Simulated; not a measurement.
Inside a calculation: virtual-crystal alloy A(1-x)B(x) in sp3s* tight binding. Values are carried at full precision from step to step, so a last printed digit may differ when a step is redone from the rounded ones.

Virtual crystal: a(x) = (1 - x) aA + x aB (Vegard); the six levels are averaged linearly; the seven couplings follow Harrison's rule, V(x) a(x)^2 = (1 - x) V_A aA^2 + x V_B aB^2. No spin-orbit coupling and no disorder. Gaps are measured from the top of the valence band at Gamma; the Delta value is the minimum on (kx,0,0) for kx from 0.5 to 1.

Inputs chosen for the exercise (A near a published set for GaAs, B for GaP; such sets place X and L only to about 0.5 eV; shifted at random, so the results belong to these values and not to a real crystal):
- aA = 5.652 angstrom (lattice constant of A)
- aB = 5.452 angstrom (of B)
- pA = (-8.326, 1.042, -2.655, 3.681, 8.588, 6.723, -6.445, 1.951, 5.096, 4.474, 5.807, 4.841, 4.805) eV (order Esa, Epa, Esc, Epc, Exa, Exc, Vss, Vxx, Vxy, Vsapc, Vscpa, Vxapc, Vpaxc)
- pB = (-8.115, 1.123, -2.199, 4.104, 8.484, 7.199, -7.477, 2.159, 5.145, 4.286, 6.335, 4.639, 5.085) eV (the same for B)
- x = 0.25 (fraction of B)

## Parameters of the alloy

Form a(x) and the thirteen parameters.

a(x) = 5.6020 angstrom

parameters (eV): Esa -8.2733, Epa 1.0622, Esc -2.5410, Epc 3.7868, Exa 8.5620, Exc 6.8420, Vss -6.6909, Vxx 2.0007, Vxy 5.1088, Vsapc 4.4306, Vscpa 5.9334, Vxapc 4.7943, Vpaxc 4.8724

Against a plain linear average the 1/a^2 rule changes Vss by +12.1 meV and Vxy by +0.6 meV.

## Levels at Gamma

The parameters stand in the order Esa, Epa, Esc, Epc, Exa, Exc, Vss, Vxx, Vxy, Vsapc, Vscpa, Vxapc, Vpaxc. At k = 0 the s levels are the roots of [[Esa, Vss], [Vss, Esc]] and the p levels those of [[Epa, Vxx], [Vxx, Epc]]; the direct gap runs from the lower p root to the lower of the two upper roots.

s roots (eV): -12.6861  1.8718

p roots (eV): 0.0040  4.8450

direct gap = 1.8678 eV

The lowest empty level at Gamma is s-like.

## The Hamiltonian at X

sp3s* tight binding, nearest neighbours only: anion (a) at 0, cation (c) at a/4 (1,1,1), orbitals s, px, py, pz, s* on each; k in units of 2 pi/a. With phases e_j = exp(i (pi/2) k.n_j) for n = (1,1,1), (1,-1,-1), (-1,1,-1), (-1,-1,1): g0 = (e1+e2+e3+e4)/4, g1 = (e1+e2-e3-e4)/4, g2 = (e1-e2+e3-e4)/4, g3 = (e1-e2-e3+e4)/4. The diagonal holds the levels Esa, Epa, Exa (s*) and Esc, Epc, Exc. Anion-cation block: <sa|sc> = Vss g0; <sa|xc> = Vsapc g1; <xa|sc> = -Vscpa g1; <xa|xc> = Vxx g0; <xa|yc> = <ya|xc> = Vxy g3, <xa|zc> = <za|xc> = Vxy g2, <ya|zc> = <za|yc> = Vxy g1; <s*a|xc> = Vxapc g1; <xa|s*c> = -Vpaxc g1; y and z take g2 and g3 in place of g1; s-s* and s*-s* vanish.

k = (1,0,0); parameters in the order Esa, Epa, Esc, Epc, Exa, Exc, Vss, Vxx, Vxy, Vsapc, Vscpa, Vxapc, Vpaxc.

g0, g1, g2, g3: 0.0000  1.0000i  0.0000  0.0000

H (eV), lower triangle (Hermitian):
```
           sa       xa        ya        za       s*a       sc      xc      yc      zc     s*c
sa    -8.2733
xa          0   1.0622
ya          0        0    1.0622
za          0        0         0    1.0622
s*a         0        0         0         0    8.5620
sc          0  5.9334i         0         0         0  -2.5410
xc   -4.4306i        0         0         0  -4.7943i        0  3.7868
yc          0        0         0  -5.1088i         0        0       0  3.7868
zc          0        0  -5.1088i         0         0        0       0       0  3.7868
s*c         0  4.8724i         0         0         0        0       0       0       0  6.8420
```

## Levels at X

Diagonalise H; four bands are filled. The top of the valence band is the lower p root at Gamma.

levels (eV): -9.8569  -7.5762  -2.8628  -2.8628  2.1127  2.5215  7.7118  7.7118  10.4179  11.8196

gap from the valence top to X = 2.1087 eV

## The three valleys

The same at Gamma, along Delta and at L.

gaps (eV): Gamma 1.8678, Delta 2.1087, L 1.8658

position of the Delta minimum = 1.000 2 pi/a

In this model the alloy is indirect, with its lowest valley at L and the next 2 meV above. So small a spacing lies within the error of the model, so its order says little about the real alloy. The bowing from disorder and bond relaxation, left out here, lowers real gaps, by tenths of an eV in badly matched pairs.

## Checks

- Direct gap from the blocks against the full matrix: both 1.86777.

A small program; command `OMP_NUM_THREADS=1 python calculate.py 1480136 1480137 out.jsonl`; about 0.04 s on one thread of a shared Intel(R) Xeon(R) Processor @ 2.30GHz.
